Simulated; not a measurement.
# Charge stability of a double quantum dot, constant-interaction model with a charge sensor: several studies

Capacitance matrix C = [[C1, -Cm], [-Cm, C2]], C1 = G1 + X1 + Cm + L1, C2 = G2 + X2 + Cm + L2. Gate charges n1 = (G1 V1 + X1 V2)/q, n2 = (X2 V1 + G2 V2)/q. The state (N1, N2) has U = (1/2) d^T E d with d = (N1 - n1, N2 - n2) and E = q^2 C^(-1). Leads at 0 V; no tunnel coupling, spin or level spacing. The sensor reads s1 <N1> + s2 <N2>.

Values chosen for this exercise: gate 1 to dot 1 G1 = 3.7 aF; gate 2 to dot 2 G2 = 5 aF; gate 2 to dot 1 X1 = 1.3 aF; gate 1 to dot 2 X2 = 0.47 aF; between the dots Cm = 4.8 aF; dot 1 to leads and ground L1 = 24 aF; dot 2 to leads and ground L2 = 16 aF; sensor weight of dot 1 s1 = 0.51; sensor weight of dot 2 s2 = 0.44; temperature T = 1.1 K; voltage of gate 2 V2 = 14.1 mV.

Constants: q = 1.602176634e-19 C, kB = 1.380649e-23 J/K, Vt = kB T/q. Results are converted to the units shown.

Each table varies one quantity; the others keep the values above.

## From two dots to one

The states (0,0), (1,0), (0,1) meet where E n = (EC1/2, EC2/2), and (1,1), (1,0), (0,1) where E n = (EC1/2 + ECm, EC2/2 + ECm); the gate voltages follow from n.

Results:
```
Cm (aF)  EC1 (meV)  ECm (meV)   ECm/EC1  separation of the triple points in n1 + n2
0.25        5.4781   0.063053  0.011510                                    0.019862
0.54        5.4262    0.13313  0.024534                                    0.041936
1.2         5.3164    0.28142  0.052933                                    0.088648
2.5         5.1287    0.53491   0.10430                                     0.16850
5.3         4.8185    0.95398   0.19798                                     0.30051
11          4.4169     1.4963   0.33877                                     0.47136
24          3.9724     2.0967   0.52782                                     0.66049
52          3.6252     2.5658   0.70777                                     0.80825
240         3.2894     3.0193   0.91789                                     0.95111
```

Estimate the missing row, Cm = 110 aF.

Computed row:
```
Cm (aF)  EC1 (meV)  ECm (meV)  ECm/EC1  separation of the triple points in n1 + n2
110         3.4115     2.8544  0.83669                                     0.89916
```

With this row back in the table: ECm/EC1 rises from 0.0115 to 0.918 (it equals Cm/C2), and the separation rises from 0.0199 to 0.951. Zero means a square lattice of independent dots; 1 means parallel lines one electron apart, as for a single large dot. EC1 falls from 5.48 to 3.29 meV.

## Across the interdot transition

The gate charges are n1 = 0.5000 + x, n2 = 0.5000 - x, a line through the middle of the (1,0)-(0,1) boundary. The detuning is U(0,1) - U(1,0); thermal means over all states within two electrons.

Across the interdot transition:
```
x       detuning (meV)       <N1>       <N2>   sensor
-0.061        -0.57031  0.0031376    0.99728  0.44040
-0.046        -0.43007   0.011886    0.98876  0.44112
-0.03         -0.28048   0.051584    0.94930  0.44400
-0.015        -0.14024    0.18814    0.81264  0.45351
0              0.00000    0.50000    0.50000  0.47500
0.015          0.14024    0.81186    0.18736  0.49649
0.03           0.28048    0.94842   0.050702  0.50600
0.046          0.43007    0.98811   0.011239  0.50888
0.061          0.57031    0.99686  0.0027182  0.50960
```

What does the comparison show?

<N1> rises from 0.00314 to 0.997 while <N2> falls from 0.997 to 0.00272; their sum stays within 8.8e-4 of 1. The detuning moves by EC1 + EC2 - 2 ECm = 9.35 meV for each unit of x, and the step is a Fermi function of width kB T = 0.0948 meV, which makes it a thermometer once the lever arms are known.

## A scan of gate 1

Same model as above.

Thermal means over all states within two electrons of the gate charges.

A scan of gate 1:
```
V1 (mV)   <N1>   <N2>  sensor  N1 of the ground state  N2 of the ground state
-3.8     0.000  0.012   0.005                       0                       0
4.41     0.000  0.254   0.112                       0                       0
12.6     0.059  0.854   0.406                       0                       1
20.8     0.981  0.042   0.519                       1                       0
29       1.000  0.409   0.690                       1                       0
37.2     1.000  0.952   0.929                       1                       1
45.5     1.000  0.998   0.949                       1                       1
53.7     1.000  1.000   0.950                       1                       1
61.9     1.219  0.995   1.059                       1                       1
70.1     2.000  0.999   1.460                       2                       1
78.3     2.000  1.000   1.460                       2                       1
86.5     2.000  1.000   1.460                       2                       1
94.7     2.000  1.000   1.460                       2                       1
```

What does the table show?

The ground state changes 4 time(s) between the rows listed: (0,0) to (0,1); (0,1) to (1,0); (1,0) to (1,1); (1,1) to (2,1). Adding to dot 1 moves the sensor by s1 = 0.51, adding to dot 2 by s2 = 0.44, and a shift from dot 2 to dot 1 by 0.0700. Far from triple points dot 1 gains an electron about every q/(G1 + X2 Cm/C2) = 42.3 mV.

Numbers from a small program (`OMP_NUM_THREADS=1 python calculate.py 2470102 2470103 out.jsonl`; about 0.01 s on one thread of a shared Intel Xeon 2.30GHz).
